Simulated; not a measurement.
# Changing the temperature T

Model: competing polymorphs of an oxide film: bulk, surface, grain-boundary, dopant and field terms. Computed by a small Python program. Command: `OMP_NUM_THREADS=1 python calculate.py 3031742 3031743 out.jsonl polymorph sweep`. One thread of a shared host (Intel(R) Xeon(R) Processor @ 2.30GHz), about 0.01 s of CPU time with the checks.

Phases: monoclinic m (reference), polar orthorhombic o, tetragonal t. Free energies per formula unit (f.u.); 1 J/m^2 x angstrom^3/nm = 6.241509 meV.

Inputs (values chosen for the exercise, of the order of those of hafnia and zirconia):
```
quantity                                    value          unit
energy of the polar phase o over m           73.9      meV/f.u.
energy of the tetragonal phase t over m       111      meV/f.u.
entropy of o over m                        0.0026  meV/(f.u. K)
entropy of t over m                         0.075  meV/(f.u. K)
surface energy of m                          3.52         J/m^2
surface energy of o                          3.09         J/m^2
surface energy of t                          2.88         J/m^2
grain-boundary energy over surface energy    0.57             -
volume per formula unit Omega                  33    angstrom^3
film thickness h                               21            nm
grain radius R                                 23            nm
dopant content x                              4.3             %
shift of o per % of dopant                   -8.5      meV/f.u.
shift of t per % of dopant                   -8.5      meV/f.u.
width sigma of ln R                          0.42             -
interlayer thickness (SiO2)                  0.53            nm
```

Geometry: columnar grains in a film.

permittivities of m, o, t: 18  30  41

Method:
- Bulk term b = H - T S + (shift) x, zero for m. The undoped bulk turns from m to t at T = H_t/S_t.
- Area per volume: A = 2/h + f_b/R (two free faces; the side wall 2/R is shared by two grains and carries f_b gamma); G = b + gamma Omega A.
- With G = b + gamma Omega A (b the bulk free energy per formula unit, A the area per volume), two phases i, j cross at A_ij = (b_j - b_i)/(Omega (gamma_i - gamma_j)); o has a window only if A_mo < A_ot.
- Grain radii are log-normal by volume with median R and width sigma; the share with A above A* is that with radius below R*, R* = f_b/(A* - 2/h) (all grains if A* <= 2/h), share = (1/2) erfc[-ln(R*/R)/(sqrt 2 sigma)]. Effective permittivity of a layer of thickness h built of such grains, taken in parallel: sum of share x eps; EOT = interlayer + 3.9 h/eps.

One run for each value:
```
temperature T (K)  G(o) - G(m) (meV/f.u.)  G(t) - G(o) (meV/f.u.)  share of o  A_ot (1/nm)
200                                26.200                  17.429           0       0.5230
350                                25.810                   6.569           0       0.2719
500                                25.420                  -4.291           0       0.0208
650                                25.030                 -15.151           0      -0.2303
800                                24.640                 -26.011           0      -0.4813
950                                24.250                 -36.871           0      -0.7324
1100                               23.860                 -47.731           0      -0.9835
1250                               23.470                 -58.591           0      -1.2346
1400                               23.080                 -69.451           0      -1.4857
```

Describe and explain the trends.

Over the rows, G(o) - G(m) (meV/f.u.) falls from 26.2 to 23.1; G(t) - G(o) (meV/f.u.) falls from 17.4 to -69.5; share of o does not change. G(t) - G(o) falls by 0.072 meV per kelvin, the entropy excess of t over o, and changes sign between 350 and 500 K: of these two phases t is the lower when hot and o when cold.

Caution (all rows): this is an equilibrium ranking; real films often keep the phase that nucleates first on cooling from t.

Extremes, crossings and ranges named in words are read from the listed rows.
